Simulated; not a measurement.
# Sublimation growth of silicon carbide: vapour species, transport through an inert gas, growth rate and heat balance, step by step

A worked calculation. Computed by a small Python program that keeps every step. Command: `OMP_NUM_THREADS=1 python calculate.py 3120414 3120415 out.jsonl pvt walk`. One thread of a shared host (Intel(R) Xeon(R) Processor @ 2.30GHz), about 0.01 s of CPU time with the checks. Intermediate numbers are printed to about 6 digits and carried at full precision; extremes and crossings named in words are read from the listed rows.

One-dimensional transport from source to seed; both surfaces are in equilibrium with SiC and carbon. Silicon is in excess in the vapour, so the carbon flux sets the growth. Molar volume of SiC 12.47 cm^3/mol; masses 28.09, 68.18 and 52.11 g/mol for Si, Si2C and SiC2.

Inputs (values chosen for the exercise, of the order of those over SiC in contact with graphite):
```
quantity                             value      unit
A(Si)                                12.81         -
B(Si)                                27480         K
A(Si2C)                              14.88         -
B(Si2C)                              34240         K
A(SiC2)                              15.09         -
B(SiC2)                              34090         K
seed temperature T                    2270         K
source less seed temperature            59         K
gap L                                    4        cm
inert gas pressure p                   290        Pa
diffusivity at 273 K and 1e5 Pa        0.1    cm^2/s
temperature exponent of D             1.67         -
sticking coefficient alpha            0.66         -
thermal conductivity of the crystal   0.19  W/(cm K)
heat released per mole of SiC          574    kJ/mol
boule length                           3.2        cm
```

Constants: k_B = 1.380649e-23 J/K; u = 1.6605390666e-27 kg; N_A = 6.02214076e+23 1/mol.

## Vapour at seed and source

log10(p_i/Pa) = A_i - B_i/T. Si/C = (p_Si + 2 p_Si2C + p_SiC2)/(p_Si2C + 2 p_SiC2); the carbon carried is p_Si2C + 2 p_SiC2.

pressures at the seed (Pa): Si 5.06143, Si2C 0.62560, SiC2 1.18135

pressures at the source (Pa): Si 10.2552, Si2C 1.5080, SiC2 2.8367

Si/C in the vapour at the seed = 2.50777

total at the source = 14.6000 Pa

ratio of carbon carried, source over seed = 2.40319

Si is the main species at the seed.

## Transport and growth rate

D = D0 (T_m/273)^n (1e5/p) at the mean temperature T_m. Flux of species i: J_i = (p_source - p_seed)/(R_d + R_i), R_d = k_B T_m L/D, R_i = 2 sqrt(2 pi m_i k_B T_m)/alpha for the two surfaces. Growth rate = (J_Si2C + 2 J_SiC2) V_m/N_A. Excess silicon = (J_Si + 2 J_Si2C + J_SiC2)/(J_Si2C + 2 J_SiC2) - 1.

D = 1210.98 cm^2/s

R_d/R_i for SiC2 = 26.3402

fluxes (1/(cm^2 s)): Si 4.81843e+16, Si2C 8.06456e+15, SiC2 1.52081e+16

growth rate = 0.0286854 mm/h

excess silicon per SiC grown = 1.06653

time for the boule at this rate = 1115.55 h

Diffusion through the gas limits the rate. These fluxes carry 1.1 silicon atoms per SiC beyond what growth needs; they must escape or react with the walls, and the source is left rich in carbon.

## Self-heating of the growth face

The heat of growth q = rate x heat/V_m must flow back through the boule and raises its face by q h/k. With the back of the boule held at T, the face sits at T + x where x = q(T + x, dT - x) h/k; other heat flows are left out.

heat of growth at the first rate = 0.0366779 W/cm^2

rise of the face x = 0.613646 K

rate with self-heating = 0.0284957 mm/h

loss of rate = 0.661446 %

## Pressure as the throttle

The formulas are those given above.

Against the inert gas pressure:
```
p (Pa)   D (cm^2/s)  R_d/R_i for SiC2  rate (mm/h)
10      3.51185e+04       9.08283e-01  4.05363e-01
30      1.17062e+04       2.72485e+00  2.09132e-01
100     3.51185e+03       9.08283e+00  7.76375e-02
300     1.17062e+03       2.72485e+01  2.77641e-02
1000    3.51185e+02       9.08283e+01  8.54716e-03
3000    1.17062e+02       2.72485e+02  2.87052e-03
10000   3.51185e+01       9.08283e+02  8.63431e-04
30000   1.17062e+01       2.72485e+03  2.88028e-04
80000   4.38981e+00       7.26626e+03  1.08036e-04
```

The exponent d ln(rate)/d ln p is -0.60 between the first rows and -1.00 between the last; R_d equals R_i at p = 11 Pa. At 8e4 Pa the rate is 0.013 of that at 1000 Pa, which is why a high pressure can hold growth back during heat-up. Rows with p below a few times 15 Pa, the vapour pressure of the source, are outside the dilute model.

Checks made by the program: small-dT limit of the rate against the derivative of the pressures (relative difference 7e-06).
